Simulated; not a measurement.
# Changing the electrical oxide thickness t

Model: thermal, flicker and telegraph noise of a field-effect transistor. Computed by a small Python program. Command: `OMP_NUM_THREADS=1 python calculate.py 3025140 3025141 out.jsonl noise sweep`. One thread of a shared host (Intel(R) Xeon(R) Processor @ 2.30GHz), about 0.01 s of CPU time with the checks.

Strong inversion, threshold roll-off and channel-length modulation left out; noise sources are uncorrelated and are given as one-sided spectral densities. The drain voltage is 50 mV.

Inputs (values chosen for the exercise, modelled on a silicon n-channel): width W = 73 micrometre; length L = 1500 nm; mobility mu = 340 cm^2/(V s); overdrive V_ov = 0.28 V; oxide trap density N_t = 1.4e+16 1/(eV cm^3); oxide barrier phi = 3.2 eV; oxide mass m_ox = 0.26 m_0; Coulomb scattering coefficient alpha_sc = 11000 V s/C; frequency f = 1000 Hz; temperature T = 300 K.

Operating region: linear. Flicker model: number with correlated mobility.

Constants: eps_0 = 8.8541878128e-12 F/m; hbar = 1.054571817e-34 J s; m_0 = 9.1093837015e-31 kg; e = 1.602176634e-19 C; k_B = 8.617333262e-05 eV/K; k_B = 1.380649e-23 J/K.

Method:
- C_ox = 3.9 eps_0/t; I = mu C_ox (W/L) V_ov V_D; g_m = I/V_ov; g_d0 = I/V_D.
- Tunnelling length lambda = hbar/(2 sqrt(2 m_ox phi)); flat-band noise S_Vfb = e^2 k_B T lambda N_t/(W L C_ox^2 f). S_I = g_m^2 S_Vfb (1 + alpha_sc mu C_ox I/g_m)^2.
- Thermal: S_I = 4 k_B T g_d0; input-referred S_V = S_I/g_m^2; corner f_c where flicker equals thermal.
- Total input noise from 1 Hz to f_c: sqrt(S_V,thermal [f_c ln(f_c/1 Hz) + f_c - 1 Hz]).
- Active traps per decade of time constant: N_dec = N_t k_B T W L lambda ln(10); a single trap at the interface shifts the threshold by e/(W L C_ox) and the current by g_m times that; tunnelling depth for frequency f, z = lambda ln(1/(2 pi f tau_0)), tau_0 = 1e-10 s.

One run for each value; columns: (1) electrical oxide thickness t (nm); (2) S_Vfb (V^2/Hz); (3) corner frequency f_c (Hz); (4) input-referred thermal noise (nV/sqrt(Hz)); (5) threshold step of one trap (mV):
```
(1)          (2)     (3)     (4)         (5)
1.0   7.6133e-18  4995.4   5.699  4.2372e-05
1.4   1.4922e-17  4213.3   6.743  5.9321e-05
1.9   2.7484e-17  3754.3   7.855  8.0508e-05
2.7   5.5501e-17  3463.8   9.364  1.1441e-04
3.7   1.0423e-16  3391.4  10.962  1.5678e-04
5.2   2.0586e-16  3504.0  12.995  2.2034e-04
7.2   3.9467e-16  3809.1  15.291  3.0508e-04
10.0  7.6133e-16  4346.3  18.021  4.2372e-04
```

Over the rows, S_Vfb (V^2/Hz) rises from 7.61e-18 to 7.61e-16 (exponent d ln y / d ln x about 2.0 throughout); corner frequency f_c (Hz) goes from 5000 through a minimum among these rows, 3390 at 3.70, to 4350; input-referred thermal noise (nV/sqrt(Hz)) rises from 5.70 to 18.0 (exponent d ln y / d ln x about 0.50 throughout).

Caution (rows 1.00, 1.40): the probed depth exceeds the electrical oxide thickness, so in a plain SiO2 film traps would exchange with the gate and the 1/f law flattens.

Extremes, crossings and ranges named in words are read from the listed rows.
